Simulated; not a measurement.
Sublimation growth of silicon carbide: vapour species, transport through an inert gas, growth rate and heat balance. Changing the boule length. Computed by a small Python program. Command: `OMP_NUM_THREADS=1 python calculate.py 3120594 3120595 out.jsonl pvt sweep`. One thread of a shared host (Intel(R) Xeon(R) Processor @ 2.30GHz), about 0.01 s of CPU time with the checks.

One-dimensional transport from source to seed; both surfaces are in equilibrium with SiC and carbon. Silicon is in excess in the vapour, so the carbon flux sets the growth. Molar volume of SiC 12.47 cm^3/mol; masses 28.09, 68.18 and 52.11 g/mol for Si, Si2C and SiC2.

Inputs (values chosen for the exercise, of the order of those over SiC in contact with graphite):
```
quantity                             value      unit
A(Si)                                12.81         -
B(Si)                                27540         K
A(Si2C)                               14.9         -
B(Si2C)                              34150         K
A(SiC2)                               15.1         -
B(SiC2)                              34020         K
seed temperature T                    2440         K
source less seed temperature            29         K
gap L                                 0.71        cm
inert gas pressure p                   280        Pa
diffusivity at 273 K and 1e5 Pa       0.14    cm^2/s
temperature exponent of D             1.77         -
sticking coefficient alpha             0.6         -
thermal conductivity of the crystal   0.15  W/(cm K)
heat released per mole of SiC          615    kJ/mol
```

Constants: k_B = 1.380649e-23 J/K; u = 1.6605390666e-27 kg; N_A = 6.02214076e+23 1/mol.

Method:
- log10(p_i/Pa) = A_i - B_i/T.
- D = D0 (T_m/273)^n (1e5/p) at the mean temperature T_m. Flux of species i: J_i = (p_source - p_seed)/(R_d + R_i), R_d = k_B T_m L/D, R_i = 2 sqrt(2 pi m_i k_B T_m)/alpha for the two surfaces. Growth rate = (J_Si2C + 2 J_SiC2) V_m/N_A.
- Excess silicon = (J_Si + 2 J_Si2C + J_SiC2)/(J_Si2C + 2 J_SiC2) - 1.
- The heat of growth q = rate x heat/V_m must flow back through the boule and raises its face by q h/k. With the back of the boule held at T, the face sits at T + x where x = q(T + x, dT - x) h/k; other heat flows are left out.

One run for each value:
```
boule length (cm)  rate with self-heating (mm/h)  rise of the face x (K)  loss of rate (%)
0.10                                      0.8454                    0.77              2.22
0.19                                      0.8287                    1.44              4.16
0.35                                      0.8003                    2.56              7.45
0.65                                      0.7511                    4.46             13.14
1.20                                      0.6732                    7.38             22.14
2.30                                      0.5543                   11.64             35.90
4.30                                      0.4159                   16.33             51.90
8.00                                      0.2823                   20.62             67.36
```

Over the rows, rate with self-heating (mm/h) falls from 0.845 to 0.282 (exponent d ln y / d ln x -0.031 between the first rows and -0.62 between the last); rise of the face x (K) rises from 0.772 to 20.6 (exponent d ln y / d ln x 0.97 between the first rows and 0.38 between the last); loss of rate (%) rises from 2.22 to 67.4 (exponent d ln y / d ln x 0.98 between the first rows and 0.42 between the last).
